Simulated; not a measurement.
Low-temperature mobility of a two-dimensional electron gas with static screening. Changing the sheet density n_s. Computed by a small Python program. Command: `OMP_NUM_THREADS=1 python calculate.py 3009930 3009931 out.jsonl twodeg sweep`. One thread of a shared host (Intel(R) Xeon(R) Processor @ 2.30GHz), about 0.04 s of CPU time with the checks.

One subband is filled, the gas is degenerate and scatters at the Fermi circle; one permittivity serves on both sides of the interface. All formulas are in SI units, masses times m_0. Piezoelectric and polar phonons are left out, and n_s is taken as set by a gate, independent of N_i.

Inputs (values chosen for the exercise, modelled on a ZnO heterojunction):
```
quantity                                        value    unit
in-plane mass m                                  0.31     m_0
mass across the layer m_z                       0.295     m_0
permittivity eps                                 8.41       -
valley degeneracy g_v                               1       -
depletion charge N_d                          4.6e+10  1/cm^2
roughness height Delta                           0.72      nm
correlation length Lambda                         9.4      nm
remote charge density N_i                     1.3e+11  1/cm^2
distance d of the charges from the interface       39      nm
density rho                                      5610  kg/m^3
sound velocity v_l                               6590     m/s
deformation potential D_A                         7.6      eV
temperature T                                      77       K
```

Wave function: ideal sheet. Roughness spectrum: exponential.

Constants: m_0 = 9.1093837015e-31 kg; e = 1.602176634e-19 C; eps_0 = 8.8541878128e-12 F/m; hbar = 1.054571817e-34 J s; k_B = 1.380649e-23 J/K.

Method:
- k_F = sqrt(2 pi n_s/g_v); E_F = hbar^2 k_F^2/(2 m); q_TF = g_v m e^2/(2 pi eps eps_0 hbar^2); Fang-Howard parameter b = [12 m_z e^2 (N_d + 11 n_s/32)/(eps eps_0 hbar^2)]^(1/3), mean depth 3/b; effective field F = e (N_d + n_s/2)/(eps eps_0).
- Form factors of a sheet of zero thickness: G(q) = 1, P(q) = exp(-q d). Dielectric function eps(q) = 1 + q_TF G(q)/q, with q = 2 k_F sin(theta/2).
- Roughness: <|U|^2> = (e F)^2 S(q), S = pi Delta^2 Lambda^2/(1 + q^2 Lambda^2/2)^(3/2).
- 1/tau_t = (m/(pi hbar^3)) int_0^pi (1 - cos theta) <|U|^2>/eps(q)^2 dtheta; the quantum rate 1/tau_q drops the factor (1 - cos theta); 200 Gauss-Legendre points in s with theta = pi s^2, s from 0 to 1; mu = e tau_t/m.
- Remote charges: <|U|^2> = N_i [e^2 P(q)/(2 eps eps_0 q)]^2.
- Unscreened deformation potential in equipartition: 1/tau = m D_A^2 k_B T I/(rho v_l^2 hbar^3), I = int |psi|^4 dz = 3 b/16 for the Fang-Howard function (used for both wave-function options); mu = e tau/m. Bloch-Grueneisen temperature T_BG = 2 hbar v_l k_F/k_B.
- At the Fermi circle the rates add, so 1/mu is the sum; sheet resistance 1/(n_s e mu); mean free path hbar k_F mu/e; the quantum time adds the rates 1/tau_q, with the isotropic acoustic rate e/(m mu).

One run for each value; columns: (1) sheet density n_s (1/cm^2); (2) mobility mu (cm^2/(V s)); (3) roughness mobility (cm^2/(V s)); (4) remote-charge mobility (cm^2/(V s)); (5) acoustic mobility (cm^2/(V s)); (6) Dingle ratio tau_t/tau_q:
```
(1)        (2)    (3)        (4)    (5)    (6)
1.70e+12  7525  11269  6.488e+07  22657  1.240
3.20e+12  4007   5110  1.677e+08  18564  1.420
5.90e+12  2129   2474  4.202e+08  15233  1.739
1.10e+13  1123   1234  1.070e+09  12420  2.241
2.00e+13   619    659  2.624e+09  10194  2.963
```

Over the rows, mobility mu (cm^2/(V s)) falls from 7520 to 619 (exponent d ln y / d ln x about -1.0 throughout); roughness mobility (cm^2/(V s)) falls from 11300 to 659 (exponent d ln y / d ln x -1.3 between the first rows and -1.0 between the last); remote-charge mobility (cm^2/(V s)) rises from 6.49e7 to 2.62e9 (exponent d ln y / d ln x about 1.5 throughout). The exponent of remote-charge mobility stays at 1.5: the k_F^3 law of remote charges. The lowest separate mobility is roughness from 1.70e12 to 2.00e13 per cm^2: faster electrons are deflected less by charges, while the field that presses them against the interface grows with n_s. Left out: 1.50e11, 2.80e11, 5.10e11, 9.40e11 (the gas is not degenerate).

Caution (rows 1.70e12, 3.20e12): k_B T exceeds a quarter of E_F, so scattering at the Fermi circle alone and zero-temperature screening are rough. Caution (rows 5.90e12): T is not well above T_BG, where phonon scattering freezes out faster than equipartition says; the acoustic mobility is a lower bound. Caution (rows 1.10e13, 2.00e13): T is below the Bloch-Grueneisen temperature T_BG, so equipartition fails: the acoustic mobility is only a lower bound and the acoustic share of 1/mu is overstated.

Extremes, crossings and ranges named in words are read from the listed rows.
